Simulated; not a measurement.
Worked calculation: liquidus of a compound AB in a simple-solution melt, liquid-phase epitaxy and vapour pressures. Computed by a small Python program that keeps every step. Command: `OMP_NUM_THREADS=1 python calculate.py 3021990 3021991 out.jsonl liq35 walk`. One thread of a shared host (Intel(R) Xeon(R) Processor @ 2.30GHz), about 0.04 s of CPU time with the checks. Intermediate numbers are printed to about 5 digits and carried at full precision; extremes and crossings named in words are read from the listed rows.

x is the atom fraction of B in the melt. The melt is a simple solution: R T ln gamma_B = W (1 - x)^2, R T ln gamma_A = W x^2, W = a + b T. The solid AB is stoichiometric.

Inputs (values chosen for the exercise, modelled on GaAs for the melt):
```
quantity                                   value       unit
melting point T_F                           1511          K
entropy of fusion S_F                       69.1  J/(mol K)
interaction a                               20.8     kJ/mol
interaction slope b                        -39.3  J/(mol K)
saturation temperature T                    1064          K
step dT                                      6.1          K
cooling rate c                              0.15      K/min
growth time t                               0.35        min
diffusivity in the melt D                0.00011     cm^2/s
molar volume of the melt V_L                12.7   cm^3/mol
lattice constant a0                        5.653   angstrom
melt depth w                                 3.8         mm
heat of evaporation of A                     253     kJ/mol
entropy of evaporation of A                  107  J/(mol K)
heat of evaporation of B as (1/2) B2        78.4     kJ/mol
entropy of evaporation of B as (1/2) B2     65.3  J/(mol K)
```

Growth programme: supercooling (step, then ramp).

Constants: R = 8.314462618 J/(mol K); N_A = 6.02214076e+23 1/mol; k_B = 8.617333262e-05 eV/K.

## Solubility on the A-rich side

Liquidus (Vieland): f(x) = R T ln[4 x (1 - x)] + 2 W (1/2 - x)^2 + S_F (T_F - T) = 0. Newton steps with f' = (1 - 2x)[R T/(x (1 - x)) - 2 W], from the dilute estimate x = (1/4) exp[-(S_F (T_F - T) + W/2)/(R T)]; stop below 1e-13; f under 1e-6 shown as 0.

W = -21.0152 kJ/mol

Newton steps:
```
step         x    f (J/mol)  f' (J/mol)
1     0.024972   7.9964e+02  3.8512e+05
2     0.022895  -3.2590e+01  4.1745e+05
3     0.022973  -5.1597e-02  4.1613e+05
4     0.022973            0  4.1612e+05
5     0.022973            0  4.1612e+05
```

solubility x = 0.022973

The dilute estimate is 1.087 of the root. An ideal melt (W = 0) would dissolve x = 0.0077; the B-rich branch lies at 1 - x.

## Slope of the liquidus

dx/dT = -(df/dT)/f', df/dT = R ln[4 x (1 - x)] + 2 b (1/2 - x)^2 - S_F, f' = (1 - 2x)[R T/(x (1 - x)) - 2 W]. Concentrations: C_L = x N_A/V_L in the melt, C_S = 4/a0^3 in the solid; m = dT/dC_L.

dx/dT = 2.5720e-04 1/K

C_L = 1.0894e+21 1/cm^3

C_S = 2.2142e+22 1/cm^3

slope m = 8.1994e-20 K cm^3

apparent heat of solution k_B T^2 d ln x/dT = 1.0922 eV

## Layer thickness

Semi-infinite melt (Hsieh): step d = 2 dT sqrt(D t/pi)/(C_S m); ramp d = (4/3) c sqrt(D/pi) t^(3/2)/(C_S m); supercooling is their sum. A melt of depth w can give at most w (undercooling)/(C_S m).

thickness d = 1.8326 micrometre

largest thickness from this melt = 12.877 micrometre

sqrt(D t)/w = 0.12648

The layer uses 14 % of what the melt could give.

## Three programmes

The formulas are those given above.

Thickness (micrometre):
```
t (min)    step        ramp  supercooling  sqrt(D t) (mm)
0.2       1.377  4.5161e-03         1.382          0.3633
0.5       2.178  1.7852e-02         2.196          0.5745
1.0       3.080  5.0492e-02         3.130          0.8124
2.0       4.356  1.4281e-01         4.499          1.1489
5.0       6.887  5.6452e-01         7.452          1.8166
10.0      9.740  1.5967e+00        11.336          2.5690
20.0     13.774  4.5161e+00        18.290          3.6332
```

Step cooling goes as t^(1/2), ramp cooling as t^(3/2); they are equal at t = 3 dT/(2 c) = 61.0 min. The local exponent of their sum runs from 0.51 to 0.69. Rows with sqrt(D t) above about half the depth of 3.8 mm are overestimates.

## Vapour pressures and congruent evaporation

Over the A-rich liquidus: p_A = gamma_A (1 - x) exp(S_A/R - H_A/(R T)), p_B2 = [gamma_B x exp(S_B/R - H_B/(R T))]^2, in bar. Free evaporation is congruent while the A flux over this liquidus is at least the B flux; with A and B2 taken as equal in mass for the estimate, T_c solves p_A = 2 p_B2.

log10 p_A = -6.8419

log10 p_B2 = -6.1231

congruent temperature T_c = 872.43 K

T is above T_c: in vacuum B leaves faster and droplets of A form unless a B flux is supplied.

## The liquidus

The formulas are those given above.

Solubility; ideal: W = 0; dilute: (1/4) exp[-(S_F (T_F - T) + W/2)/(R T)]:
```
T (K)           x       ideal      dilute  W (kJ/mol)
756    1.2621e-04  6.2144e-05  1.2624e-04     -8.9108
876    1.5347e-03  6.0512e-04  1.5411e-03    -13.6268
997    1.0089e-02  3.4567e-03  1.0440e-02    -18.3821
1118   4.0188e-02  1.3651e-02  4.6739e-02    -23.1374
1239   1.0491e-01  4.2097e-02  1.5614e-01    -27.8927
1360   2.0609e-01  1.1187e-01  4.2088e-01    -32.6480
1451   3.1733e-01  2.3036e-01  7.9561e-01    -36.2243
1496   4.0951e-01  3.5862e-01  1.0593e+00    -37.9928
```

x over the ideal value is 2.03 in the first row and 1.14 in the last, and lies between 1.14 and 2.94: W > 0 lowers the solubility and W < 0 raises it, by about exp(-W/(2 R T)) when dilute. The dilute form is within 5 % in 3 of the eight rows. Near T_F the liquidus closes as a parabola about x = 1/2.

Checks made by the program: x against bracketed root finding (relative difference below 1e-10).
